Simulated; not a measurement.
Ellingham lines: oxide stability, oxygen pressures, gas ratios and reactions at interfaces. Changing the activity of metal 1 in an alloy. Computed by a small Python program. Command: `OMP_NUM_THREADS=1 python calculate.py 3025312 3025313 out.jsonl elling sweep`. One thread of a shared host (Intel(R) Xeon(R) Processor @ 2.30GHz), about 0.01 s of CPU time with the checks.

dG = dH - T dS with constant dH and dS, pure solids at unit activity unless said otherwise, pressures in bar. The gas reaction is 2 H2 + O2 -> 2 H2O. Melting, changes of phase, lower oxides and carbides, which would bend or add lines, are left out.

Inputs (values chosen for the exercise, modelled on MgO (oxide 1) and CoO (oxide 2)):

| quantity | value | unit |
|---|---|---|
| dH of oxide 1 | -1207 | kJ/mol O2 |
| dS of oxide 1 | -210 | J/(mol K) |
| dH of oxide 2 | -468.5 | kJ/mol O2 |
| dS of oxide 2 | -142 | J/(mol K) |
| metal atoms per O2 in oxide 1, n | 2 | - |
| temperature T | 1350 | K |

Reactions per mole of O2: 2 Mg + O2 -> oxide 1; 2 Co + O2 -> oxide 2.

Constants: R = 8.314462618 J/(mol K).

Method. dG = dH - T dS; metal and oxide coexist at log10 p(O2) = dG/(R T ln 10). Metal 2 + oxide 1 -> metal 1 + oxide 2 has dG_x = dG_2 - dG_1 per mole of O2 moved. With metal 1 dissolved at activity a the reaction gains n R T ln a; it is at equilibrium for log10 a* = -dG_x/(n R T ln 10). The lines cross at T_x = (dH_2 - dH_1)/(dS_2 - dS_1).

One run for each value:

| activity of metal 1 in an alloy | dG_x at the activity a (kJ/mol O2) | dG_x, pure metals (kJ/mol O2) |
|---|---|---|
| 1.00e-08 | 233.17 | 646.7 |
| 1.00e-07 | 284.86 | 646.7 |
| 1.00e-06 | 336.55 | 646.7 |
| 1.00e-05 | 388.25 | 646.7 |
| 1.00e-04 | 439.94 | 646.7 |
| 1.00e-03 | 491.63 | 646.7 |
| 1.00e-02 | 543.32 | 646.7 |
| 1.00e-01 | 595.01 | 646.7 |
| 1.00e+00 | 646.70 | 646.7 |

Describe and explain the trends.

Over the rows, dG_x at the activity a (kJ/mol O2) rises from 233 to 647; dG_x, pure metals (kJ/mol O2) does not change. dG_x falls by n R T ln 10 = 51.69 kJ for each decade of dilution and passes zero at a* = 10^-12.51: below it the oxide gives up metal to the alloy.

Extremes, crossings and ranges named in words are read from the listed rows.
